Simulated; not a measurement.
Changing the spread s_d: hydrogen passivation and dissociation of interface defects with a spread of activation energies. Computed by a small Python program. Command: `OMP_NUM_THREADS=1 python calculate.py 3026416 3026417 out.jsonl passivation sweep`. One thread of a shared host (Intel(R) Xeon(R) Processor @ 2.30GHz), about 0.01 s of CPU time with the checks.

Active defects P react as P + H2 -> HP + H and HP -> P + H; released atomic hydrogen is removed. All defects start active. Activation energies are normally distributed, independently for the two reactions.

Inputs (values chosen for the exercise, close to those used for dangling bonds at Si/SiO2):

| quantity | value | unit |
|---|---|---|
| defect density N_0 | 7.1e+11 | cm^-2 |
| mean passivation energy E_f | 1.54 | eV |
| spread s_f | 0.068 | eV |
| prefactor k_f0 | 6.8e-08 | cm^3/s |
| mean dissociation energy E_d | 2.82 | eV |
| prefactor k_d0 | 3.4e+13 | 1/s |
| dissolved hydrogen [H2] | 4e+17 | cm^-3 |
| anneal temperature T | 960 | K |
| anneal time t | 270 | s |

Ambient: hydrogen.

Constants: k_B = 8.617333262e-05 eV/K.

Method. a = k_f0 [H2] exp(-E_f/k_B T), b = k_d0 exp(-E_d/k_B T); the active share of one kind of site is b/(a + b) + (a/(a + b)) exp(-(a + b) t). Full average: z from -5 to 5 in steps of 0.125 with normalised weights exp(-z^2/2), energy = mean + spread x z, over both energies.

One run for each value:

| spread s_d (eV) | active share | active share, single energy |
|---|---|---|
| 0.010 | 0.0003364 | 2.3829e-04 |
| 0.037 | 0.0003690 | 2.3829e-04 |
| 0.064 | 0.0004500 | 2.3829e-04 |
| 0.091 | 0.0006095 | 2.3829e-04 |
| 0.120 | 0.0009438 | 2.3829e-04 |
| 0.150 | 0.0016405 | 2.3829e-04 |
| 0.170 | 0.0024511 | 2.3829e-04 |
| 0.200 | 0.0044837 | 2.3829e-04 |

Over the rows, active share rises from 3.36e-4 to 0.00448 (exponent d ln y / d ln x 0.071 between the first rows and 3.7 between the last); active share, single energy does not change. A wider spread adds weakly bound sites that dissociate early. The gap to the single-energy value at small s_d comes from the spread s_f.
